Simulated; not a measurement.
# Changing the precipitate density N

Model: diffusion-limited precipitation (Ham) of oxygen in silicon, with curvature and internal gettering. Computed by a small Python program. Command: `OMP_NUM_THREADS=1 python calculate.py 3003790 3003791 out.jsonl oxyprecip sweep`. One thread of a shared host (Intel(R) Xeon(R) Processor @ 2.30GHz), about 0.03 s of CPU time with the checks.

N equal spheres grow from a supersaturated solution; each draws the steady flux of an isolated sphere, and the matrix concentration C falls as they grow.

Inputs (values chosen for the exercise, modelled on interstitial oxygen and iron in Czochralski silicon):

| quantity | value | unit |
|---|---|---|
| oxygen concentration C0 | 9.6e+17 | 1/cm^3 |
| solubility prefactor | 1e+23 | 1/cm^3 |
| solubility energy | 1.52 | eV |
| diffusion prefactor | 0.12 | cm^2/s |
| diffusion energy | 2.55 | eV |
| oxygen density in the precipitate C_p | 4.6e+22 | 1/cm^3 |
| interface energy gamma | 0.45 | J/m^2 |
| starting radius r0 | 1.8 | nm |
| temperature T | 1125 | C |
| time t | 7.9 | h |
| metal diffusion prefactor | 0.0011 | cm^2/s |
| metal diffusion energy | 0.682 | eV |
| gettering temperature T_g | 500 | C |

Constants: k_B = 8.617333262e-05 eV/K; k_B = 1.380649e-23 J/K.

Method:
- C* and D are prefactor x exp(-energy/(k_B T)); S = C0/C*; capillary length l = 2 gamma/(C_p k_B T); critical radius r_c = l/ln S (strain ignored).
- Temperatures in kelvin are T(C) + 273.15.
- Final radius without curvature: r_f = (r0^3 + 3 (C0 - C*)/(4 pi N C_p))^(1/3); time constant tau = 1/(4 pi N D r_f). Early law: r^2 = r0^2 + 2 D t (C0 - C*)/C_p.
- dr/dt = D (C - C* exp(l/r))/(C_p r), C = C0 - (4 pi/3) N C_p (r^3 - r0^3), integrated adaptively (tolerance 1e-10); oxygen precipitated = C0 - C, its share of the excess = (C0 - C)/(C0 - C*).
- The precipitates act as perfect sinks: tau_g = 1/(4 pi N r D_m) with r after the time t, D_m = prefactor x exp(-energy/(k_B T_g)); mean spacing N^(-1/3).

One run for each value:

| precipitate density N (1/cm^3) | radius r (nm) | oxygen precipitated (1/cm^3) | time constant tau (h) | gettering time tau_g (s) |
|---|---|---|---|---|
| 1.00e+07 | 76.863 | 8.7495e+14 | 4.1622e+02 | 2.6260e+04 |
| 6.00e+07 | 76.755 | 5.2276e+15 | 1.2605e+02 | 4.3829e+03 |
| 3.00e+08 | 76.242 | 2.5618e+16 | 4.3109e+01 | 8.8247e+02 |
| 2.00e+09 | 72.863 | 1.4907e+17 | 1.2170e+01 | 1.3851e+02 |
| 1.00e+10 | 61.279 | 4.4338e+17 | 4.1621e+00 | 3.2938e+01 |
| 6.00e+10 | 37.639 | 6.1639e+17 | 1.2605e+00 | 8.9377e+00 |
| 3.00e+11 | 21.967 | 6.1243e+17 | 4.3102e-01 | 3.0628e+00 |
| 2.00e+12 | 11.590 | 5.9777e+17 | 1.2156e-01 | 8.7074e-01 |
| 1.00e+13 | 6.722 | 5.7409e+17 | 4.1376e-02 | 3.0026e-01 |

What does the table show, and why?

Over the rows, radius r (nm) falls from 76.9 to 6.72 (exponent d ln y / d ln x -7.9e-4 between the first rows and -0.34 between the last); oxygen precipitated (1/cm^3) goes from 8.75e14 through a maximum among these rows, 6.16e17 at 6.00e10, to 5.74e17; time constant tau (h) falls from 416 to 0.0414 (exponent d ln y / d ln x about -0.67 throughout). At the low end the exponent of radius r is 0.00, close to 0: particles grow independently. At the high end the exponent of radius r is -0.34, close to -0.33: a fixed supply is shared. At the low end the exponent of oxygen precipitated is 1.00, close to 1: particles grow independently. At the high end the exponent of oxygen precipitated is -0.03, close to 0: the supply is exhausted. The exponent of time constant tau stays at -0.67: tau goes as 1/(N r_f), with r_f as N^(-1/3). At the low end the exponent of gettering time tau_g is -1.00, close to -1: more sinks of the same size. At the high end the exponent of gettering time tau_g is -0.66, close to -0.67: more but smaller sinks. With many small particles the curvature term C* exp(l/r) leaves more oxygen in solution.

Caution (all rows): one size class, no nucleation, no strain and no self-interstitials: real distributions coarsen, and the sinks work only while the metal is supersaturated.

Extremes, crossings and ranges named in words are read from the listed rows.
